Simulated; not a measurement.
Changing the shift s of the chemical potential: self-consistent Fermi level with native defects, at growth and after a quench. Computed by a small Python program. Command: `OMP_NUM_THREADS=1 python calculate.py 3022351 3022352 out.jsonl scfermi sweep`. One thread of a shared host (Intel(R) Xeon(R) Processor @ 2.30GHz), about 0.1 s of CPU time with the checks.

Energies are counted from the top of the valence band (VBM); when the gap shrinks with temperature the conduction band moves and the levels stay. D and A draw on one reservoir with opposite signs, as the two vacancies of a compound do.

Inputs (values chosen for the exercise, with bands modelled on InP): gap E_g at 300 K = 1.37 eV; slope -dE_g/dT above 300 K = 0.00034 eV/K; electron mass m_e = 0.0767 m_0; valleys M_c = 1; hole mass m_h = 0.622 m_0; E_f of the neutral native donor D = 0.8333 eV; E_f of the neutral native acceptor A = 1.423 eV; site density N_s = 3e+22 cm^-3; growth temperature T_g = 948 K; temperature of use T = 300 K.

Added shallow dopant: none.

levels of D above the VBM, most positive state first (eV): [0.785]

levels of A above the VBM, (0/-1) first (eV): [0.0304]

Constants: m_0 = 9.1093837015e-31 kg; k_B = 1.380649e-23 J/K; h = 6.62607015e-34 J s; k_B = 8.617333262e-05 eV/K.

Method:
- E_f(D, 0) = input + s and E_f(A, 0) = input - s; E_f(q, E_F = 0) follows from the levels, eps(q/q-1) = E_f(q - 1) - E_f(q) at E_F = 0.
- E_g(T) = E_g - slope x max(0, T - 300 K).
- N_c = 2 M_c (2 pi m_e k_B T/h^2)^(3/2) and N_v = 2 (2 pi m_h k_B T/h^2)^(3/2), masses in units of m_0.
- At growth T = T_g.
- n = N_c F_1/2((E_F - E_g)/k_B T), p = N_v F_1/2(-E_F/k_B T).
- F_1/2(eta) = (2/sqrt(pi)) int_0^infinity sqrt(x)/(1 + exp(x - eta)) dx, by the trapezoid rule in t = sqrt(x) with step 0.02 up to t = 12 (for eta < -12 by exp(eta) - exp(2 eta)/2^(3/2)).
- In equilibrium c_q = N_s exp(-(E_f(q, 0) + q E_F)/k_B T).
- Net charge = p - n + sum q c_q; the log ratio is ln(positive charge/negative charge).
- E_F is the root of the log ratio, by 50 bisections between -0.5 eV and E_g + 0.5 eV.
- After a quench the totals of D and A stay as grown, and each is shared among its charge states with weights exp(-(E_f(q, 0) + q E_F)/k_B T).

One run for each value; columns: (1) shift s of the chemical potential (eV); (2) E_F at growth (eV); (3) total D (cm^-3); (4) total A (cm^-3); (5) E_F after the quench (eV); (6) n after the quench (cm^-3); (7) p after the quench (cm^-3):
```
(1)       (2)         (3)         (4)      (5)         (6)         (7)
-0.45  1.1282  2.7917e+20  2.2690e+18  0.90920  9.6760e+09  6.5515e+03
-0.30  0.9967  4.7135e+19  2.8473e+18  0.85595  1.2332e+09  5.1403e+04
-0.15  0.8515  1.0087e+19  3.0208e+18  0.80697  1.8546e+08  3.4181e+05
0.00   0.7026  4.1725e+18  3.0589e+18  0.75888  2.8864e+07  2.1962e+06
0.15   0.5536  3.1975e+18  3.1018e+18  0.69509  2.4481e+06  2.5894e+07
0.30   0.4087  2.8636e+18  3.3304e+18  0.09999  2.4635e-04  2.5545e+17
0.45   0.2812  2.1583e+18  4.5434e+18  0.05846  4.9417e-05  1.2380e+18
0.60   0.1833  1.1391e+18  9.4787e+18  0.02966  1.6221e-05  3.5325e+18
```

Describe and explain the trends.

Over the rows, E_F at growth (eV) falls from 1.13 to 0.183; total D (cm^-3) falls from 2.79e20 to 1.14e18; total A (cm^-3) rises from 2.27e18 to 9.48e18. Raising s makes D costlier and A cheaper. The quenched sample turns from n-type to p-type between s = 0 and 0.15 eV. Left out: -0.600 (the defects pass 5 % of the sites).

Caution (rows -0.450, -0.300): above about 2e19 cm^-3 defects interact, pair and form bands, which the dilute model leaves out.
